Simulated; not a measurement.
# Speciation in dilute and buffered hydrofluoric acid, oxide etch rate and bath loading, step by step

A worked calculation. Computed by a small Python program that keeps every step. Command: `OMP_NUM_THREADS=1 python calculate.py 3121129 3121130 out.jsonl hfetch walk`. One thread of a shared host (Intel(R) Xeon(R) Processor @ 2.30GHz), about 0.01 s of CPU time with the checks. Intermediate numbers are printed to about 7 digits and carried at full precision; extremes and crossings named in words are read from the listed rows.

Concentrations stand for activities, NH4+ and Cl- are spectators, and water ionisation is neglected. H, F and HF2 denote the ions H+, F- and HF2-. The base temperature is 298 K.

Inputs (values chosen for the exercise, of the order of those for thermal oxide at room temperature):
```
quantity                            value            unit
HF added                             0.26           mol/L
NH4F added                           0.14           mol/L
HCl added                               0           mol/L
K1 = [H][F]/[HF]                 0.000681           mol/L
K2 = [HF2]/([HF][F])                 4.48           L/mol
K3 = [H2F2]/[HF]^2                   2.73           L/mol
rate constant of neutral HF k_a        12  nm L/(min mol)
rate constant of HF2 k_b               56  nm L/(min mol)
activation energy                    0.42              eV
temperature error                     2.9               K
oxide removed per wafer                24              nm
wafer diameter                         30              cm
bath volume                            40               L
wafers processed                      200               -
```

Constants: k_B = 8.617333262e-05 eV/K.

## One trial

Fluoride balance: [HF] + [F] + 2 [HF2] + 2 [H2F2] = HF added + NH4F added. Acid balance: [H] + [HF] + [HF2] + 2 [H2F2] = HF added + HCl added. For a trial [H], [HF] = [H][F]/K1, and the fluoride balance is a quadratic in [F]. Take pH = 3. The residual is the left side of the acid balance less the right.

[F] = 0.08649192 mol/L

[HF] = 0.1270072 mol/L

[HF2] = 0.04921324 mol/L

[H2F2] = 0.04403718 mol/L

residual = 0.005294834 mol/L

The residual is positive: the trial holds too much acid, so the pH lies above 3.

## Bisection in pH

Ten halvings of the interval from -1 to 7; a positive residual moves the lower end up.

Steps:
```
step        low     high  trial pH  residual (mol/L)
1     -1.000000  7.00000  3.000000      5.294834e-03
2      3.000000  7.00000  5.000000     -2.450186e-01
3      3.000000  5.00000  4.000000     -1.678582e-01
4      3.000000  4.00000  3.500000     -8.813404e-02
5      3.000000  3.50000  3.250000     -4.140541e-02
6      3.000000  3.25000  3.125000     -1.776321e-02
7      3.000000  3.12500  3.062500     -6.123445e-03
8      3.000000  3.06250  3.031250     -3.819849e-04
9      3.000000  3.03125  3.015625      2.465073e-03
10     3.015625  3.03125  3.023438      1.043636e-03
```

## Equilibrium

The root is refined to 1e-13 in pH = -log10 [H].

pH = 3.029159

[F] = 0.09052545 mol/L

[HF] = 0.1242982 mol/L

[HF2] = 0.05040961 mol/L

[H2F2] = 0.04217858 mol/L

The largest share of the fluorine, 31 %, is in HF.

## Etch rate

Rate = k_a ([HF] + 2 [H2F2]) + k_b [HF2], an empirical two-term form. Time = oxide/rate; a temperature error changes the rate by exp((E_a/k_B)(1/298 - 1/(298 + error))) - 1.

etch rate = 5.326802 nm/min

share of HF2 in the rate = 52.99499 %

etch time = 270.3310 s

rate change from the temperature error = 17.07317 %

## Trading HF for NH4F at fixed fluoride

Total fluoride is held at HF + NH4F added, without HCl; x is the share added as HF.

Against x:
```
x           pH  [F] (mol/L)  [HF] (mol/L)  [HF2] (mol/L)  rate (nm/min)
0.05  4.861149    0.3677642     0.0074349     0.01224956       0.778815
0.15  4.275512    0.3071447     0.0239158     0.03290829       2.167328
0.30  3.806694    0.2271719     0.0520612     0.05298420       3.769432
0.40  3.566240    0.1814608     0.0723429     0.05881074       4.504414
0.50  3.348194    0.1414277     0.0931523     0.05902089       4.991537
0.60  3.136909    0.1063958     0.1139904     0.05433385       5.261934
0.75  2.797110    0.0616732     0.1444907     0.03992223       5.337433
0.90  2.330370    0.0251803     0.1727996     0.01949310       5.121616
1.00  1.815470    0.0083236     0.1869356     0.00697075       4.923181
```

[HF2] is largest at x = 0.5 and the rate at x = 0.75 among these rows; HF2 needs both HF and F. At its best the mixture etches 1.08 times as fast as HF alone.

## Bath loading

Loading: SiO2 + 6 HF -> 2 H + SiF6(2-) + 2 H2O. With y mol/L of oxide dissolved, 6 y of fluoride is bound and 4 y of acid is used up: the balances use fluoride - 6 y and acid - 4 y. y = wafers x area x thickness x 0.03745 mol/cm^3/volume, one face of each wafer.

oxide dissolved y = 0.3176621 mmol/L

pH after loading = 3.029093

rate after loading = 5.296997 nm/min

change of the rate = -0.5595315 %

Checks made by the program: charge balance [H] + [NH4] = [F] + [HF2] + [Cl] (relative difference below 1e-10).
